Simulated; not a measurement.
Worked calculation: mobility limited by charged threading dislocations. Computed by a small Python program that keeps every step. Command: `OMP_NUM_THREADS=1 python calculate.py 3022876 3022877 out.jsonl disl walk`. One thread of a shared host (Intel(R) Xeon(R) Processor @ 2.30GHz), about 0.01 s of CPU time with the checks. Intermediate numbers are printed to about 6 digits and carried at full precision; extremes and crossings named in words are read from the listed rows.

Parallel lines trap electrons, one site every c, and the current flows across them. Donors are taken as fully ionised and statistics as non-degenerate; SI units, mass times m_0.

Inputs (values chosen for the exercise, modelled on GaN):
```
quantity                                  value        unit
effective mass m                           0.19         m_0
permittivity eps                            9.7           -
site spacing c along the line             5.185    angstrom
largest filling f_0                           1           -
acceptor level E_t below the band edge        1          eV
dislocation density N_dis               1.8e+07      1/cm^2
donor density N                         1.1e+18      1/cm^3
lattice mobility at 300 K                  1200  cm^2/(V s)
temperature T                               300           K
```

Band: parabolic. Filling of the line: limited by its own charge.

Constants: m_0 = 9.1093837015e-31 kg; k_B = 1.380649e-23 J/K; hbar = 1.054571817e-34 J s; e^2/(4 pi eps_0) = 14.39964548 eV angstrom; k_B = 8.617333262e-05 eV/K; eps_0 = 8.8541878128e-12 F/m; e = 1.602176634e-19 C.

## Line charge and screening

Filling f solves f = min(f_0, f*), where f* makes the line potential equal the available energy: (e^2 f/(4 pi eps eps_0 c)) (2 ln(R/r_0) - 1) = E_t - k_B T ln(N_c/N), R = sqrt(f/(pi c N)) the Read radius, r_0 = c/f, N_c = 2 (m k_B T/(2 pi hbar^2))^(3/2). Free electrons n = N - f N_dis/c; screening length lambda = sqrt(eps eps_0 k_B T/(e^2 n)).

filling f = 0.645265

Read radius R = 18.9768 nm

free electrons n = 1.09978e+18 1/cm^3

screening length lambda = 3.54977 nm

share of electrons trapped = 0.0203643 %

The charge of the line limits its filling below f_0. The depleted cylinders cover 0.02 % of the area; the mean distance between lines is 2360 nm. Caution: n exceeds half of N_c, so classical statistics and Debye screening are rough. Caution: the Read radius sqrt(f/(pi c N)) exceeds three screening lengths: the line potential is not weak, and the Born approximation overstates the scattering, possibly several times.

## Dislocation scattering

tau(k) = hbar^3 (eps eps_0)^2 c^2 (1 + 4 lambda^2 k^2)^(3/2)/(N_dis m e^4 f^2 lambda^4), k the wave number across the lines; mu_dis = (e/m) int x tau exp(-x) dx with x = hbar^2 k^2/(2 m k_B T), 160 Gauss-Legendre points in sqrt(x) from 0 to sqrt(32). Closed form for lambda k >> 1: mu = 30 sqrt(2 pi) (eps eps_0)^2 c^2 (k_B T)^(3/2)/(N_dis e^3 f^2 lambda sqrt(m)).

tau at x = 1 = 35185.1 fs

dislocation mobility = 955914 cm^2/(V s)

closed form = 873284 cm^2/(V s)

The closed form is 91.4 % of the integral.

## Total mobility

Other processes: Brooks-Herring mobility of a classical gas, mu_I = 128 sqrt(2 pi) (eps eps_0)^2 (k_B T)^(3/2)/(N e^3 sqrt(m) [ln(1 + b) - b/(1 + b)]), b = 24 m k_B T lambda^2/hbar^2; lattice mobility times (T/300 K)^(-2); Matthiessen's rule.

impurity mobility = 1620.15 cm^2/(V s)

lattice mobility = 1200 cm^2/(V s)

total mobility = 688.892 cm^2/(V s)

resistivity = 0.00823824 ohm cm

Dislocations hold 0 % of 1/mu, impurities 43 % and the lattice 57 %. Dislocation and lattice-plus-impurity scattering would be equal at N_dis = 2.5e10 per cm^2 if n and f stayed as they are.

Checks made by the program: relaxation time against the angular integral of the screened line potential (relative difference below 1e-10).
